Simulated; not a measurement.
Worked calculation: speciation in dilute and buffered hydrofluoric acid, oxide etch rate and bath loading. Computed by a small Python program that keeps every step. Command: `OMP_NUM_THREADS=1 python calculate.py 3120768 3120769 out.jsonl hfetch walk`. One thread of a shared host (Intel(R) Xeon(R) Processor @ 2.30GHz), about 0.01 s of CPU time with the checks. Intermediate numbers are printed to about 6 digits and carried at full precision; extremes and crossings named in words are read from the listed rows.

Concentrations stand for activities, NH4+ and Cl- are spectators, and water ionisation is neglected. H, F and HF2 denote the ions H+, F- and HF2-. The base temperature is 298 K.

Inputs (values chosen for the exercise, of the order of those for thermal oxide at room temperature): HF added = 0.064 mol/L; NH4F added = 0 mol/L; HCl added = 0 mol/L; K1 = [H][F]/[HF] = 0.000629 mol/L; K2 = [HF2]/([HF][F]) = 3.42 L/mol; K3 = [H2F2]/[HF]^2 = 0 L/mol; rate constant of neutral HF k_a = 8.4 nm L/(min mol); rate constant of HF2 k_b = 69 nm L/(min mol); activation energy = 0.4 eV; temperature error = 2.8 K; oxide removed per wafer = 9.1 nm; wafer diameter = 30 cm; bath volume = 5 L; wafers processed = 500.

Constants: k_B = 8.617333262e-05 eV/K.

## One trial

Fluoride balance: [HF] + [F] + 2 [HF2] + 2 [H2F2] = HF added + NH4F added. Acid balance: [H] + [HF] + [HF2] + 2 [H2F2] = HF added + HCl added. For a trial [H], [HF] = [H][F]/K1, and the fluoride balance is a quadratic in [F]. Take pH = 3. The residual is the left side of the acid balance less the right.

[F] = 0.0225727 mol/L

[HF] = 0.0358866 mol/L

[HF2] = 0.00277039 mol/L

[H2F2] = 0 mol/L

residual = -0.0243430 mol/L

The residual is negative, so the pH lies below 3.

## Bisection in pH

Ten halvings of the interval from -1 to 7; a positive residual moves the lower end up.

Steps:
```
step        low    high  trial pH  residual (mol/L)
1     -1.000000  7.0000   3.00000      -2.43430e-02
2     -1.000000  3.0000   1.00000       9.95145e-02
3      1.000000  3.0000   2.00000       5.55662e-03
4      2.000000  3.0000   2.50000      -8.61448e-03
5      2.000000  2.5000   2.25000      -1.75447e-03
6      2.000000  2.2500   2.12500       1.74982e-03
7      2.125000  2.2500   2.18750      -2.62925e-05
8      2.125000  2.1875   2.15625       8.54175e-04
9      2.156250  2.1875   2.17188       4.12251e-04
10     2.171875  2.1875   2.17969       1.92582e-04
```

## Equilibrium

The root is refined to 1e-13 in pH = -log10 [H].

pH = 2.18656

[F] = 0.00545496 mol/L

[HF] = 0.0564392 mol/L

[HF2] = 0.00105293 mol/L

[H2F2] = 0 mol/L

The largest share of the fluorine, 88 %, is in HF.

## Etch rate

Rate = k_a ([HF] + 2 [H2F2]) + k_b [HF2], an empirical two-term form. Time = oxide/rate; a temperature error changes the rate by exp((E_a/k_B)(1/298 - 1/(298 + error))) - 1.

etch rate = 0.546741 nm/min

share of HF2 in the rate = 13.2882 %

etch time = 998.644 s

rate change from the temperature error = 15.6033 %

## Trading HF for NH4F at fixed fluoride

Total fluoride is held at HF + NH4F added, without HCl; x is the share added as HF.

Against x:
```
x          pH  [F] (mol/L)  [HF] (mol/L)  [HF2] (mol/L)  rate (nm/min)
0.05  4.56156    0.0602851     0.0026303     0.00054229       0.059513
0.15  4.02038    0.0530361     0.0080453     0.00145929       0.168271
0.30  3.61245    0.0426320     0.0165438     0.00241211       0.305403
0.40  3.40689    0.0360266     0.0224429     0.00276522       0.379321
0.50  3.21936    0.0297077     0.0285009     0.00289570       0.439211
0.60  3.03631    0.0237087     0.0346691     0.00281110       0.485186
0.75  2.74827    0.0154640     0.0438933     0.00232138       0.528878
0.90  2.42036    0.0086524     0.0522550     0.00154630       0.545636
1.00  2.18656    0.0054550     0.0564392     0.00105293       0.546741
```

[HF2] is largest at x = 0.5 and the rate at x = 1 among these rows; HF2 needs both HF and F.

## Bath loading

Loading: SiO2 + 6 HF -> 2 H + SiF6(2-) + 2 H2O. With y mol/L of oxide dissolved, 6 y of fluoride is bound and 4 y of acid is used up: the balances use fluoride - 6 y and acid - 4 y. y = wafers x area x thickness x 0.03745 mol/cm^3/volume, one face of each wafer.

oxide dissolved y = 2.40894 mmol/L

pH after loading = 2.06419

rate after loading = 0.415115 nm/min

change of the rate = -24.0746 %

Checks made by the program: charge balance [H] + [NH4] = [F] + [HF2] + [Cl] (relative difference below 1e-10).
